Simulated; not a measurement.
# From temperature above which the surface stays bare back to total pressure p

Model: silicon, its oxide and volatile SiO: active and passive oxidation, oxide removal in vacuum and hydrogen. Computed by a small Python program. Command: `OMP_NUM_THREADS=1 python calculate.py 3005049 3005050 out.jsonl sioeq inv`. One thread of a shared host (Intel(R) Xeon(R) Processor @ 2.30GHz), about 0.02 s of CPU time with the checks.

Ideal gases, pure solids, standard pressure 1e5 Pa; N_Si = 49.9 atoms/nm^3, N_ox = 22.1 SiO2/nm^3, masses SiO 44.085 u and O2 31.998 u.

Inputs (values chosen for the exercise, modelled on the Si-O-H system): dH of Si + SiO2 -> 2 SiO(g) = 679.8 kJ/mol; dS of Si + SiO2 -> 2 SiO(g) = 340 J/(mol K); temperature T = 1220 K; oxidant fraction y = 0.098 ppm; gas diffusivity of the oxidant at 273 K and 1e5 Pa = 0.72 cm^2/s; diffusivity ratio D(SiO)/D(oxidant) = 0.66; boundary layer delta = 0.87 cm.

Ambient: H2O in hydrogen.

Constants: R = 8.314462618 J/(mol K); k_B = 1.380649e-23 J/K.

Method:
- At the Si/SiO2 contact p_eq(SiO) = 1e5 Pa x exp[-(dH - T dS)/(2 R T)].
- Wagner's model: across one boundary layer the oxidant flows in and SiO out, Si + H2O -> SiO + H2, so p_SiO(surface) = p_ox/ratio of diffusivities. Oxide forms when this reaches p_eq: p_c = [D(SiO)/D(ox)] p_eq. D = D0 (T/273)^1.75 (1e5/p); etch rate when active = D p_ox/(delta k_B T N_Si). The oxidant pressure at the surface is taken as zero.
- p_ox = y p.

Question. A run gave the result below. Find the total pressure p, known to lie between 490 and 1400 Pa.

temperature above which the surface stays bare = 1001.505 K

Answer.

Each step takes the trial c = (a f_b - b f_a)/(f_b - f_a), f being the result less the target and a, b, c the logarithms of the listed values; c replaces end b, the old b replaces a if the sign of f changed, and otherwise f_a is halved.

Scan of the range:
```
total pressure p (Pa)  temperature above which the surface stays bare (K)
490                                                                985.37
584                                                                989.55
695                                                                993.74
828                                                                997.99
987                                                               1002.29
1180                                                              1006.69
1400                                                              1010.95
```

False position (Illinois rule, in the logarithm of the input) inside the bracket:
```
step    end a    end b    trial  temperature above which the surface stays bare (K)
1     828.000  987.000  955.998                                             1001.50
2     987.000  955.998  956.105                                             1001.50
3     987.000  956.105  956.105                                             1001.51
4     956.105  956.105  956.105                                             1001.50
```

Temperature above which the surface stays bare rises at every point of a 13-point scan of the range (every second point is shown), so one value fits; it is bracketed by 828 and 987. Answer: total pressure p = 956.1 Pa.
